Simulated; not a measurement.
Inside a calculation: Schottky barriers and band offsets from neutrality levels. Values are carried at full precision from step to step, so a last printed digit may differ when a step is redone from the rounded ones.

Pinning factor S = 1/(1 + 0.1 (eps - 1)^2); depth of the neutrality level below vacuum PhiN = chi + Eg - EN. Barrier for electrons phi_n = S (WM - PhiN) + (PhiN - chi), for holes phi_p = Eg - phi_n; effective work function PhiN + S (WM - PhiN).

Constants: e^2/(4 pi eps0) = 14.39964547 eV angstrom.

Inputs chosen for the exercise:
- Eg1 = 3.3 eV (gap of material 1, near SiC)
- chi1 = 3.27 eV (its electron affinity)
- eps1 = 6.76 (its optical dielectric constant)
- EN1 = 1.72 eV (its neutrality level above the valence top)
- WM = 4.36 eV (work function of a metal)
- Eg2 = 5.71 eV (gap of material 2, near HfO2)
- chi2 = 2.37 eV (its electron affinity)
- eps2 = 4.15 (its optical dielectric constant)
- EN2 = 3.9 eV (its neutrality level above the valence top)
- dl = 4.1 angstrom (width of the interface dipole layer)
- ei = 1 (its dielectric constant)

## Barrier of a metal contact

Compare with the Schottky-Mott value WM - chi (S = 1) and full pinning (S = 0).

S = 0.2316
PhiN = 4.850 eV
phi_n = 1.467 eV
phi_p = 1.833 eV
phi_n for S = 1 and S = 0 (eV): 1.090  1.580

The barrier lies 23 % of the way from the pinned to the Schottky-Mott value.

## Band offsets of two materials

Offset of the conduction edges, dEc = Ec(2) - Ec(1) = (chi1 - PhiN1) - (chi2 - PhiN2) + S (PhiN1 - PhiN2), PhiN = chi + Eg - EN, S = 1/(1 + 0.1 (eps - 1)^2) of the material with the wider gap; dEv = Ev(1) - Ev(2) = Eg2 - Eg1 - dEc.

Compare with the affinity rule (S = 1) and aligned neutrality levels (S = 0).

PhiN1, PhiN2 (eV): 4.850  4.180

S = 0.5019
dEc = 0.566 eV
dEv = 1.844 eV
dEc for S = 1 and S = 0 (eV): 0.900  0.230

As a gate insulator on material 1, material 2 should offer 1 eV at each edge; it fails at the conduction edge (smaller barrier 0.57 eV, for electrons).

## The density of gap states that S implies

S and PhiN are those of material 1, from the metal contact. In the picture of a dipole layer, S = 1/(1 + 4 pi (e^2/4 pi eps0) D dl/ei) with D states per area and energy. The charge in the gap states is D (WM - PhiN) S electrons missing per area, and the dipole step is (1 - S)(WM - PhiN). 1 angstrom^-2 = 1e16 cm^-2.

D = 4.472e+13 1/(cm^2 eV)
electrons missing from the gap states (negative: in excess) = -5.08e+12 cm^-2
dipole step = -0.377 eV

A surface holds about 1e15 atoms per cm^2, so 0.5 % of an electron per atom makes this step.

## Checks

- Offset for S = 1 against the difference of the affinities (eV): both 0.900.

(a small program, `OMP_NUM_THREADS=1 python calculate.py 1880085 1880086 out.jsonl`, Intel(R) Xeon(R) Processor @ 2.30GHz, 1 thread, shared host, about 0.01 s.)

The run behind this needed under 0.01 s of wall time on one thread of Intel Xeon at 2.3 GHz. The machine was shared with other jobs.
